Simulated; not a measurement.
# Current of a Schottky diode by thermionic-emission-diffusion theory, and its read-back from I-V-T and C-V data, step by step

A worked calculation. Computed by a small Python program that keeps every step. Command: `OMP_NUM_THREADS=1 python calculate.py 3017397 3017398 out.jsonl schottky walk`. One thread of a shared host (Intel(R) Xeon(R) Processor @ 2.30GHz), about 0.01 s of CPU time with the checks. Intermediate numbers are printed to about 6 digits and carried at full precision; extremes and crossings named in words are read from the listed rows.

Full ionisation, no tunnelling, no recombination current. V is the voltage across the junction itself, forward positive.

Inputs (values chosen for the exercise, modelled on n-type GaAs): Richardson constant A* = 8.23 A/(cm^2 K^2); effective density of states at 300 K, N_c = 4.9e+17 1/cm^3; permittivity eps = 12.9; mobility mu = 7400 cm^2/(V s); barrier without image force phi_0 (mean) = 0.91 eV; doping N = 4.3e+16 1/cm^3; series resistance R_s = 8.2 milliohm cm^2; junction voltage V = 0.28 V; temperature T = 300 K; standard deviation sigma = 76 meV; relative change of sigma^2 with bias, rho = 0.58 1/V.

Barrier: Gaussian spread of heights.

Constants: k_B = 8.617333262e-05 eV/K; e = 1.602176634e-19 C; eps_0 = 8.8541878128e-12 F/m.

## Barrier at the given bias

N_c(T) = N_c (T/300 K)^(3/2); V_bi = phi_0 - (k_B T/e) ln(N_c(T)/N); surface field F = sqrt(2 e N (V_bi - V - k_B T/e)/(eps eps_0)); image lowering d_phi = sqrt(e F/(4 pi eps eps_0)); effective barrier phi = phi_0 - d_phi - sigma^2 (1 - rho V)/(2 k_B T).

built-in voltage V_bi = 0.847097 V

surface field F = 80.8039 kV/cm

image lowering = 30.0329 meV

effective barrier phi = 0.786396 eV

## Current

Collection velocity v_R = A* T^2/(e N_c(T)); diffusion velocity v_D = mu F; J = e N_c(T) v_R/(1 + v_R/v_D) exp(-phi/k_B T) [exp(e V/k_B T) - 1]. Terminal voltage V + J R_s.

v_R = 9.43487e+06 cm/s

v_D = 5.97949e+08 cm/s

current density J = 0.00226855 A/cm^2

terminal voltage = 0.280019 V

v_D/v_R = 63.4: emission over the barrier limits the current.

## Read-back from the I-V curve

Ideality n = (e/k_B T)/(d ln J/dV) by a central difference of +/- 1 mV; J_0 = J exp(-e V/(n k_B T)); apparent barrier phi_IV = k_B T ln(A* T^2/J_0); a C-V plot gives phi_CV = phi_0, the mean without lowering.

ideality factor n = 1.08580

extrapolated J_0 = 1.05593e-07 A/cm^2

apparent barrier phi_IV = 0.764677 eV

phi_CV - phi_IV = 145.323 meV

n exceeds 1 because forward bias lowers the field, which weakens the image lowering, and narrows the spread of barriers.

## Temperature series and Richardson plot

A least-squares line of ln(J_0/T^2) against 1/(k_B T) gives a barrier (minus the slope) and a Richardson constant (exp of the intercept).

At the same junction voltage:
```
T (K)  1/k_B T (1/eV)        n  J_0 (A/cm^2)  phi_IV (eV)  ln(J_0/T^2)
200           58.0226  1.12425   4.65744e-13     0.708337     -38.9918
250           46.4181  1.10072   5.64408e-10     0.742081     -32.3382
300           38.6817  1.08580   1.05593e-07     0.764677     -27.4712
350           33.1558  1.07555   5.73748e-06     0.780924     -23.7844
400           29.0113  1.06808   1.33400e-04     0.793238     -20.9051
450           25.7878  1.06229   1.69367e-03     0.802981     -18.5994
```

barrier from the Richardson plot = 0.632923 eV

Richardson constant from the plot = 0.0714111 A/(cm^2 K^2)

From 200 to 450 K n goes from 1.124 to 1.062 and phi_IV from 0.708 to 0.803 eV. The plot returns 0.633 eV against phi_0 = 0.91 and a constant 0.00868 times the true A*: a spread of barriers lets cold carriers pick the low patches, which bends the plot and lowers both numbers.

## Forward curve with series resistance

Terminal voltage V + J R_s; apparent ideality from neighbouring rows, (e/k_B T) dV_terminal/d ln J.

Forward curve; the last column belongs to the interval up to the next row:
```
V (V)   J (A/cm^2)  terminal voltage (V)   apparent n
0.199  1.26282e-04           1.99001e-01  1.08493e+00
0.276  1.96725e-03           2.76016e-01  1.09001e+00
0.353  3.04923e-02           3.53250e-01  1.14139e+00
0.431  4.86712e-01           4.34991e-01  1.90089e+00
0.508  7.43406e+00           5.68959e-01  1.33342e+01
0.585  1.12112e+02           1.50432e+00  1.82860e+02
0.662  1.65452e+03           1.42291e+01  2.65754e+03
0.740  2.40819e+04           1.98211e+02            -
```

The resistance takes over where J R_s exceeds k_B T/e, at J = 3.15 A/cm^2; the apparent ideality climbs from 1.08 to 2660, so barrier and n must be read below that current. Rows where the resistance drops more than 1 V are formal, since self-heating is left out.

Checks made by the program: v_D = mu F against the drift-diffusion integral over the parabolic barrier, a ratio 2 y Dawson(y) with y^2 = (V_bi - V)/(k_B T/e) - 1 (relative difference 3e-02).
